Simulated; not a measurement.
Worked calculation: liquidus of a compound AB in a simple-solution melt, liquid-phase epitaxy and vapour pressures. Computed by a small Python program that keeps every step. Command: `OMP_NUM_THREADS=1 python calculate.py 3007942 3007943 out.jsonl liq35 walk`. One thread of a shared host (Intel(R) Xeon(R) Processor @ 2.30GHz), about 0.03 s of CPU time with the checks. Intermediate numbers are printed to about 6 digits and carried at full precision; extremes and crossings named in words are read from the listed rows.

x is the atom fraction of B in the melt. The melt is a simple solution: R T ln gamma_B = W (1 - x)^2, R T ln gamma_A = W x^2, W = a + b T. The solid AB is stoichiometric.

Inputs (values chosen for the exercise, modelled on GaP for the melt): melting point T_F = 1740 K; entropy of fusion S_F = 71.1 J/(mol K); interaction a = 11.8 kJ/mol; interaction slope b = -21.2 J/(mol K); saturation temperature T = 1459 K; step dT = 10 K; cooling rate c = 0.75 K/min; growth time t = 5 min; diffusivity in the melt D = 2.4e-05 cm^2/s; molar volume of the melt V_L = 12.1 cm^3/mol; lattice constant a0 = 5.451 angstrom; melt depth w = 9 mm; heat of evaporation of A = 274 kJ/mol; entropy of evaporation of A = 106 J/(mol K); heat of evaporation of B as (1/2) B2 = 103 kJ/mol; entropy of evaporation of B as (1/2) B2 = 69.7 J/(mol K).

Growth programme: step cooling.

Constants: R = 8.314462618 J/(mol K); N_A = 6.02214076e+23 1/mol; k_B = 8.617333262e-05 eV/K.

## Solubility on the A-rich side

Liquidus (Vieland): f(x) = R T ln[4 x (1 - x)] + 2 W (1/2 - x)^2 + S_F (T_F - T) = 0. Newton steps with f' = (1 - 2x)[R T/(x (1 - x)) - 2 W], from the dilute estimate x = (1/4) exp[-(S_F (T_F - T) + W/2)/(R T)]; stop below 1e-13; f under 1e-6 shown as 0.

W = -19.1308 kJ/mol

Newton steps:
```
step         x     f (J/mol)  f' (J/mol)
1     0.105955   2.26582e+03      131076
2     0.088668  -1.95150e+02      154977
3     0.089927  -1.28409e+00      152946
4     0.089936  -5.60776e-05      152933
5     0.089936             0      152933
```

solubility x = 0.0899358

The dilute estimate is 1.178 of the root. An ideal melt (W = 0) would dissolve x = 0.0507; the B-rich branch lies at 1 - x.

## Slope of the liquidus

dx/dT = -(df/dT)/f', df/dT = R ln[4 x (1 - x)] + 2 b (1/2 - x)^2 - S_F, f' = (1 - 2x)[R T/(x (1 - x)) - 2 W]. Concentrations: C_L = x N_A/V_L in the melt, C_S = 4/a0^3 in the solid; m = dT/dC_L.

dx/dT = 5.72236e-04 1/K

C_L = 4.47608e+21 1/cm^3

C_S = 2.46963e+22 1/cm^3

slope m = 3.51123e-20 K cm^3

apparent heat of solution k_B T^2 d ln x/dT = 1.16715 eV

## Layer thickness

Semi-infinite melt (Hsieh): step d = 2 dT sqrt(D t/pi)/(C_S m); ramp d = (4/3) c sqrt(D/pi) t^(3/2)/(C_S m); supercooling is their sum. A melt of depth w can give at most w (undercooling)/(C_S m).

thickness d = 11.0416 micrometre

largest thickness from this melt = 103.789 micrometre

sqrt(D t)/w = 0.0942809

The layer uses 11 % of what the melt could give.

## Three programmes

The formulas are those given above.

Thickness (micrometre):
```
t (min)     step         ramp  supercooling  sqrt(D t) (mm)
0.2       2.2083  2.20831e-02        2.2304         0.16971
0.5       3.4917  8.72913e-02        3.5789         0.26833
1.0       4.9379  2.46897e-01        5.1848         0.37947
2.0       6.9833  6.98330e-01        7.6816         0.53666
5.0      11.0416  2.76039e+00       13.8020         0.84853
10.0     15.6151  7.80757e+00       23.4227         1.20000
20.0     22.0831  2.20831e+01       44.1663         1.69706
```

Step cooling goes as t^(1/2), ramp cooling as t^(3/2); they are equal at t = 3 dT/(2 c) = 20.0 min. The local exponent of their sum runs from 0.52 to 0.92. Rows with sqrt(D t) above about half the depth of 9 mm are overestimates.

## Vapour pressures and congruent evaporation

Over the A-rich liquidus: p_A = gamma_A (1 - x) exp(S_A/R - H_A/(R T)), p_B2 = [gamma_B x exp(S_B/R - H_B/(R T))]^2, in bar. Free evaporation is congruent while the A flux over this liquidus is at least the B flux; with A and B2 taken as equal in mass for the estimate, T_c solves p_A = 2 p_B2.

log10 p_A = -4.31917

log10 p_B2 = -3.32026

congruent temperature T_c = 1219.68 K

T is above T_c: in vacuum B leaves faster and droplets of A form unless a B flux is supplied.

## The liquidus

The formulas are those given above.

Solubility; ideal: W = 0; dilute: (1/4) exp[-(S_F (T_F - T) + W/2)/(R T)]:
```
T (K)            x        ideal       dilute  W (kJ/mol)
870    7.64804e-05  4.83226e-05  7.64853e-05     -6.6440
1009   9.01787e-04  5.10013e-04  9.02832e-04     -9.5908
1148   5.80731e-03  3.04881e-03  5.86182e-03    -12.5376
1288   2.45327e-02  1.25936e-02  2.56480e-02    -15.5056
1427   7.28864e-02  3.99056e-02  8.33800e-02    -18.4524
1566   1.67076e-01  1.08427e-01  2.19876e-01    -21.3992
1670   2.85888e-01  2.25576e-01  4.08705e-01    -23.6040
1723   3.94248e-01  3.57776e-01  5.44644e-01    -24.7276
```

x over the ideal value is 1.58 in the first row and 1.10 in the last, and lies between 1.10 and 1.95: W > 0 lowers the solubility and W < 0 raises it, by about exp(-W/(2 R T)) when dilute. The dilute form is within 5 % in 4 of the eight rows. Near T_F the liquidus closes as a parabola about x = 1/2.

Checks made by the program: x against bracketed root finding (relative difference below 1e-10).
